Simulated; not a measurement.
# From radius r back to time t

Model: diffusion-limited precipitation (Ham) of oxygen in silicon, with curvature and internal gettering. Computed by a small Python program. Command: `OMP_NUM_THREADS=1 python calculate.py 3014436 3014437 out.jsonl oxyprecip inv`. One thread of a shared host (Intel(R) Xeon(R) Processor @ 2.30GHz), about 0.05 s of CPU time with the checks.

N equal spheres grow from a supersaturated solution; each draws the steady flux of an isolated sphere, and the matrix concentration C falls as they grow.

Inputs (values chosen for the exercise, modelled on interstitial oxygen and iron in Czochralski silicon):
```
quantity                                 value    unit
oxygen concentration C0                7.9e+17  1/cm^3
solubility prefactor                   1.1e+23  1/cm^3
solubility energy                         1.53      eV
diffusion prefactor                       0.15  cm^2/s
diffusion energy                          2.51      eV
oxygen density in the precipitate C_p  4.6e+22  1/cm^3
interface energy gamma                    0.55   J/m^2
precipitate density N                  1.3e+09  1/cm^3
starting radius r0                         2.5      nm
temperature T                              925       C
```

Constants: k_B = 8.617333262e-05 eV/K; k_B = 1.380649e-23 J/K.

Method:
- C* and D are prefactor x exp(-energy/(k_B T)); S = C0/C*; capillary length l = 2 gamma/(C_p k_B T); critical radius r_c = l/ln S (strain ignored).
- Temperatures in kelvin are T(C) + 273.15.
- dr/dt = D (C - C* exp(l/r))/(C_p r), C = C0 - (4 pi/3) N C_p (r^3 - r0^3), integrated adaptively (tolerance 1e-10); oxygen precipitated = C0 - C, its share of the excess = (C0 - C)/(C0 - C*).

Task: A run gave the result below. Find the time t, known to lie between 5.8 and 18 h.

radius r = 22.96951 nm

Result:

Each step takes the trial c = (a f_b - b f_a)/(f_b - f_a), f being the result less the target and a, b, c the logarithms of the listed values; c replaces end b, the old b replaces a if the sign of f changed, and otherwise f_a is halved.

Scan of the range:
```
time t (h)  radius r (nm)
5.80              16.9156
7.00              18.5533
8.46              20.3688
10.20             22.3398
12.30             24.5069
14.90             26.9471
18.00             29.5907
```

False position (Illinois rule, in the logarithm of the input) inside the bracket:
```
step    end a    end b    trial  radius r (nm)
1     10.2000  12.3000  10.7702        22.9487
2     12.3000  10.7702  10.7894        22.9688
3     12.3000  10.7894  10.7906        22.9701
4     10.7894  10.7906  10.7900        22.9695
```

Radius r rises at every point of a 13-point scan of the range (every second point is shown), so one value fits; it is bracketed by 10.2 and 12.3. Answer: time t = 10.79 h.
